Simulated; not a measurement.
Liquidus of a compound AB in a simple-solution melt, liquid-phase epitaxy and vapour pressures: one step, computed by a small program.

x is the atom fraction of B in the melt. The melt is a simple solution: R T ln gamma_B = W (1 - x)^2, R T ln gamma_A = W x^2, W = a + b T. The solid AB is stoichiometric.

Question. Layer thickness. Semi-infinite melt (Hsieh): step d = 2 dT sqrt(D t/pi)/(C_S m); ramp d = (4/3) c sqrt(D/pi) t^(3/2)/(C_S m); supercooling is their sum. A melt of depth w can give at most w (undercooling)/(C_S m).

Inputs (values chosen for the exercise, modelled on GaAs for the melt):
```
quantity                     value    unit
saturation temperature T      1151       K
step dT                        8.4       K
cooling rate c                 1.2   K/min
growth time t                 0.36     min
diffusivity in the melt D  5.1e-05  cm^2/s
melt depth w                   3.7      mm
```

Growth programme: ramp cooling.

C_S = 2.214232e+22 1/cm^3

slope m = 4.584897e-20 K cm^3

Give: thickness d; largest thickness from this melt; sqrt(D t)/w.

Answer.

thickness d = 0.1062 micrometre

largest thickness from this melt = 1.574 micrometre

sqrt(D t)/w = 0.08970

The layer uses 7 % of what the melt could give.

Time and hardware: the run behind this took 0.04 s of wall time on one thread of Intel Xeon at 2.3 GHz. The host was shared with other jobs.
